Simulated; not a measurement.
# Changing the temperature T

Model: competing polymorphs of an oxide film: bulk, surface, grain-boundary, dopant and field terms. Computed by a small Python program. Command: `OMP_NUM_THREADS=1 python calculate.py 3020515 3020516 out.jsonl polymorph sweep`. One thread of a shared host (Intel(R) Xeon(R) Processor @ 2.30GHz), about 0.01 s of CPU time with the checks.

Phases: monoclinic m (reference), polar orthorhombic o, tetragonal t. Free energies per formula unit (f.u.); 1 J/m^2 x angstrom^3/nm = 6.241509 meV.

Inputs (values chosen for the exercise, of the order of those of hafnia and zirconia):
```
quantity                                    value          unit
energy of the polar phase o over m           50.2      meV/f.u.
energy of the tetragonal phase t over m       157      meV/f.u.
entropy of o over m                        0.0053  meV/(f.u. K)
entropy of t over m                         0.046  meV/(f.u. K)
surface energy of m                          3.54         J/m^2
surface energy of o                          2.95         J/m^2
surface energy of t                          2.85         J/m^2
grain-boundary energy over surface energy    0.64             -
volume per formula unit Omega                34.8    angstrom^3
film thickness h                               19            nm
grain radius R                                 22            nm
dopant content x                              5.5             %
shift of o per % of dopant                   -6.7      meV/f.u.
shift of t per % of dopant                    -20      meV/f.u.
width sigma of ln R                          0.45             -
interlayer thickness (SiO2)                  0.94            nm
```

Geometry: columnar grains in a film.

permittivities of m, o, t: 17  27  34

Method:
- Bulk term b = H - T S + (shift) x, zero for m. The undoped bulk turns from m to t at T = H_t/S_t.
- Area per volume: A = 2/h + f_b/R (two free faces; the side wall 2/R is shared by two grains and carries f_b gamma); G = b + gamma Omega A.
- With G = b + gamma Omega A (b the bulk free energy per formula unit, A the area per volume), two phases i, j cross at A_ij = (b_j - b_i)/(Omega (gamma_i - gamma_j)); o has a window only if A_mo < A_ot.
- Grain radii are log-normal by volume with median R and width sigma; the share with A above A* is that with radius below R*, R* = f_b/(A* - 2/h) (all grains if A* <= 2/h), share = (1/2) erfc[-ln(R*/R)/(sqrt 2 sigma)]. Effective permittivity of a layer of thickness h built of such grains, taken in parallel: sum of share x eps; EOT = interlayer + 3.9 h/eps.

One run for each value:
```
temperature T (K)  G(o) - G(m) (meV/f.u.)  G(t) - G(o) (meV/f.u.)  share of o  A_ot (1/nm)
200                                 -4.93                   22.59       1.000        1.174
350                                 -5.72                   16.49       1.000        0.893
500                                 -6.52                   10.38       1.000        0.612
650                                 -7.31                    4.28       1.000        0.331
800                                 -8.11                   -1.83       0.000        0.050
950                                 -8.90                   -7.93       0.000       -0.231
1100                                -9.70                  -14.04       0.000       -0.512
1250                               -10.49                  -20.14       0.000       -0.793
1400                               -11.29                  -26.25       0.000       -1.074
```

Describe and explain the trends.

Over the rows, G(o) - G(m) (meV/f.u.) falls from -4.93 to -11.3; G(t) - G(o) (meV/f.u.) falls from 22.6 to -26.2; share of o falls from 1.00 to 0, flat over part of the range. G(t) - G(o) falls by 0.041 meV per kelvin, the entropy excess of t over o, and changes sign between 650 and 800 K: of these two phases t is the lower when hot and o when cold.

Caution (all rows): this is an equilibrium ranking; real films often keep the phase that nucleates first on cooling from t.

Extremes, crossings and ranges named in words are read from the listed rows.
